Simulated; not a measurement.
From Dingle ratio tau_t/tau_q back to remote charge density N_i: low-temperature mobility of a two-dimensional electron gas with static screening. Computed by a small Python program. Command: `OMP_NUM_THREADS=1 python calculate.py 3005246 3005247 out.jsonl twodeg inv`. One thread of a shared host (Intel(R) Xeon(R) Processor @ 2.30GHz), about 0.08 s of CPU time with the checks.

One subband is filled, the gas is degenerate and scatters at the Fermi circle; one permittivity serves on both sides of the interface. All formulas are in SI units, masses times m_0. Piezoelectric and polar phonons are left out, and n_s is taken as set by a gate, independent of N_i.

Inputs (values chosen for the exercise, modelled on a GaN heterojunction): in-plane mass m = 0.199 m_0; mass across the layer m_z = 0.194 m_0; permittivity eps = 9.86; valley degeneracy g_v = 1; sheet density n_s = 2.8e+12 1/cm^2; depletion charge N_d = 6.3e+10 1/cm^2; roughness height Delta = 0.52 nm; correlation length Lambda = 2.5 nm; distance d of the charges from the interface = 44 nm; density rho = 6150 kg/m^3; sound velocity v_l = 7880 m/s; deformation potential D_A = 8.6 eV; temperature T = 40 K.

Wave function: Fang-Howard. Roughness spectrum: Gaussian.

Constants: m_0 = 9.1093837015e-31 kg; e = 1.602176634e-19 C; eps_0 = 8.8541878128e-12 F/m; hbar = 1.054571817e-34 J s; k_B = 1.380649e-23 J/K.

Method:
- k_F = sqrt(2 pi n_s/g_v); E_F = hbar^2 k_F^2/(2 m); q_TF = g_v m e^2/(2 pi eps eps_0 hbar^2); Fang-Howard parameter b = [12 m_z e^2 (N_d + 11 n_s/32)/(eps eps_0 hbar^2)]^(1/3), mean depth 3/b; effective field F = e (N_d + n_s/2)/(eps eps_0).
- Form factors with u = q/b: screening G(q) = [1 + 9u/8 + 3u^2/8]/(1 + u)^3, remote charge P(q) = exp(-q d)/(1 + u)^3. Dielectric function eps(q) = 1 + q_TF G(q)/q, with q = 2 k_F sin(theta/2).
- Roughness: <|U|^2> = (e F)^2 S(q), S = pi Delta^2 Lambda^2 exp(-q^2 Lambda^2/4).
- 1/tau_t = (m/(pi hbar^3)) int_0^pi (1 - cos theta) <|U|^2>/eps(q)^2 dtheta; the quantum rate 1/tau_q drops the factor (1 - cos theta); 200 Gauss-Legendre points in s with theta = pi s^2, s from 0 to 1; mu = e tau_t/m.
- Remote charges: <|U|^2> = N_i [e^2 P(q)/(2 eps eps_0 q)]^2.
- Unscreened deformation potential in equipartition: 1/tau = m D_A^2 k_B T I/(rho v_l^2 hbar^3), I = int |psi|^4 dz = 3 b/16 for the Fang-Howard function (used for both wave-function options); mu = e tau/m. Bloch-Grueneisen temperature T_BG = 2 hbar v_l k_F/k_B.
- At the Fermi circle the rates add, so 1/mu is the sum; sheet resistance 1/(n_s e mu); mean free path hbar k_F mu/e; the quantum time adds the rates 1/tau_q, with the isotropic acoustic rate e/(m mu).

Question. A run gave the result below. Find the remote charge density N_i, known to lie between 6.5e+10 and 2.3e+11 1/cm^2.

Dingle ratio tau_t/tau_q = 0.8512599

Answer.

Each step takes the trial c = (a f_b - b f_a)/(f_b - f_a), f being the result less the target and a, b, c the logarithms of the listed values; c replaces end b, the old b replaces a if the sign of f changed, and otherwise f_a is halved.

Scan of the range:
```
remote charge density N_i (1/cm^2)  Dingle ratio tau_t/tau_q
6.50e+10                                            0.843303
8.02e+10                                            0.845377
9.90e+10                                            0.847943
1.22e+11                                            0.851082
1.51e+11                                            0.855040
1.86e+11                                            0.859817
2.30e+11                                            0.865822
```

False position (Illinois rule, in the logarithm of the input) inside the bracket:
```
step        end a        end b        trial  Dingle ratio tau_t/tau_q
1     1.22000e+11  1.51000e+11  1.23172e+11                  0.851242
2     1.51000e+11  1.23172e+11  1.23287e+11                  0.851258
3     1.51000e+11  1.23287e+11  1.23310e+11                  0.851261
4     1.23287e+11  1.23310e+11  1.23300e+11                  0.851260
```

Dingle ratio tau_t/tau_q rises at every point of a 13-point scan of the range (every second point is shown), so one value fits; it is bracketed by 1.22e11 and 1.51e11. Answer: remote charge density N_i = 1.233e11 1/cm^2.

Caution: T is below the Bloch-Grueneisen temperature T_BG, so equipartition fails: the acoustic mobility is only a lower bound and the acoustic share of 1/mu is overstated.
